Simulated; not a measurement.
Low-temperature mobility of a two-dimensional electron gas with static screening. From one set of inputs to another, one input at a time. Computed by a small Python program. Command: `OMP_NUM_THREADS=1 python calculate.py 3000790 3000791 out.jsonl twodeg ladder`. One thread of a shared host (Intel(R) Xeon(R) Processor @ 2.30GHz), about 0.06 s of CPU time with the checks.

One subband is filled, the gas is degenerate and scatters at the Fermi circle; one permittivity serves on both sides of the interface. All formulas are in SI units, masses times m_0. Piezoelectric and polar phonons are left out, and n_s is taken as set by a gate, independent of N_i.

The inputs printed are set A. Set A is modelled on a GaAs heterojunction; the values taken over come from a set modelled on a silicon inversion layer. Inputs not listed in the table keep their values of set A, so the rows need not describe a real material.

Inputs (values chosen for the exercise, modelled on a GaAs heterojunction):
```
quantity                                        value    unit
in-plane mass m                                0.0673     m_0
mass across the layer m_z                      0.0647     m_0
permittivity eps                                 12.7       -
valley degeneracy g_v                               1       -
sheet density n_s                               3e+12  1/cm^2
depletion charge N_d                          5.7e+10  1/cm^2
roughness height Delta                            0.2      nm
correlation length Lambda                         1.2      nm
remote charge density N_i                     4.6e+10  1/cm^2
distance d of the charges from the interface       11      nm
density rho                                      5320  kg/m^3
sound velocity v_l                               5350     m/s
deformation potential D_A                          11      eV
temperature T                                      60       K
```

Wave function: Fang-Howard. Roughness spectrum: exponential.

Constants: m_0 = 9.1093837015e-31 kg; e = 1.602176634e-19 C; eps_0 = 8.8541878128e-12 F/m; hbar = 1.054571817e-34 J s; k_B = 1.380649e-23 J/K.

Method:
- k_F = sqrt(2 pi n_s/g_v); E_F = hbar^2 k_F^2/(2 m); q_TF = g_v m e^2/(2 pi eps eps_0 hbar^2); Fang-Howard parameter b = [12 m_z e^2 (N_d + 11 n_s/32)/(eps eps_0 hbar^2)]^(1/3), mean depth 3/b; effective field F = e (N_d + n_s/2)/(eps eps_0).
- Form factors with u = q/b: screening G(q) = [1 + 9u/8 + 3u^2/8]/(1 + u)^3, remote charge P(q) = exp(-q d)/(1 + u)^3. Dielectric function eps(q) = 1 + q_TF G(q)/q, with q = 2 k_F sin(theta/2).
- Roughness: <|U|^2> = (e F)^2 S(q), S = pi Delta^2 Lambda^2/(1 + q^2 Lambda^2/2)^(3/2).
- 1/tau_t = (m/(pi hbar^3)) int_0^pi (1 - cos theta) <|U|^2>/eps(q)^2 dtheta; the quantum rate 1/tau_q drops the factor (1 - cos theta); 200 Gauss-Legendre points in s with theta = pi s^2, s from 0 to 1; mu = e tau_t/m.
- Remote charges: <|U|^2> = N_i [e^2 P(q)/(2 eps eps_0 q)]^2.
- Unscreened deformation potential in equipartition: 1/tau = m D_A^2 k_B T I/(rho v_l^2 hbar^3), I = int |psi|^4 dz = 3 b/16 for the Fang-Howard function (used for both wave-function options); mu = e tau/m. Bloch-Grueneisen temperature T_BG = 2 hbar v_l k_F/k_B.
- At the Fermi circle the rates add, so 1/mu is the sum; sheet resistance 1/(n_s e mu); mean free path hbar k_F mu/e; the quantum time adds the rates 1/tau_q, with the isotropic acoustic rate e/(m mu).

Each row keeps all changes above it:
```
input moved                                           from       to  roughness mobility (cm^2/(V s))  remote-charge mobility (cm^2/(V s))  Dingle ratio tau_t/tau_q
set A                                                    -        -                       4.2022e+05                           4.0792e+07                    2.0006
temperature T (K)                                       60      4.2                       4.2022e+05                           4.0792e+07                    3.2062
depletion charge N_d (1/cm^2)                      5.7e+10  1.1e+11                       3.9371e+05                           4.0470e+07                    3.0772
correlation length Lambda (nm)                         1.2      1.5                       3.1227e+05                           4.0470e+07                    2.7111
distance d of the charges from the interface (nm)       11     0.41                       3.1227e+05                           2.0906e+06                    4.6602
mass across the layer m_z (m_0)                     0.0647    0.944                       3.5016e+05                           5.8751e+05                    4.6653
in-plane mass m (m_0)                               0.0673    0.186                       6.7303e+04                           1.5633e+05                    2.0910
roughness height Delta (nm)                            0.2     0.45                       1.3294e+04                           1.5633e+05                    1.2083
```

Roughness mobility goes from 420000 to 13300, a factor 0.0316 in all. The largest single move comes from in-plane mass m (a factor 0.192). Remote-charge mobility goes from 4.08e7 to 156000, a factor 0.00383 in all. The largest single move comes from distance d of the charges from the interface (a factor 0.0517). Dingle ratio tau_t/tau_q goes from 2.00 to 1.21, a factor 0.604 in all. The largest single move comes from in-plane mass m (a factor 0.448), and distance d of the charges from the interface works against it (a factor 1.72). The single moves hold for this order of the switches; the total does not depend on the order.

Caution (rows set A, temperature T, depletion charge N_d, correlation length Lambda, distance d of the charges from the interface, mass across the layer m_z): E_F exceeds 100 meV in a band of small mass, where non-parabolicity and upper valleys, left out here, matter. Caution (all rows): E_F exceeds 1.1 (hbar^2 e^2 F^2/2 m_z)^(1/3), of the order of the first subband spacing (1.75 times that in a triangular well, less with self-consistent band bending), so a second subband may fill. Caution (rows temperature T, depletion charge N_d, correlation length Lambda, distance d of the charges from the interface, mass across the layer m_z, in-plane mass m, roughness height Delta): T is below the Bloch-Grueneisen temperature T_BG, so equipartition fails: the acoustic mobility is only a lower bound and the acoustic share of 1/mu is overstated.

Extremes, crossings and ranges named in words are read from the listed rows.
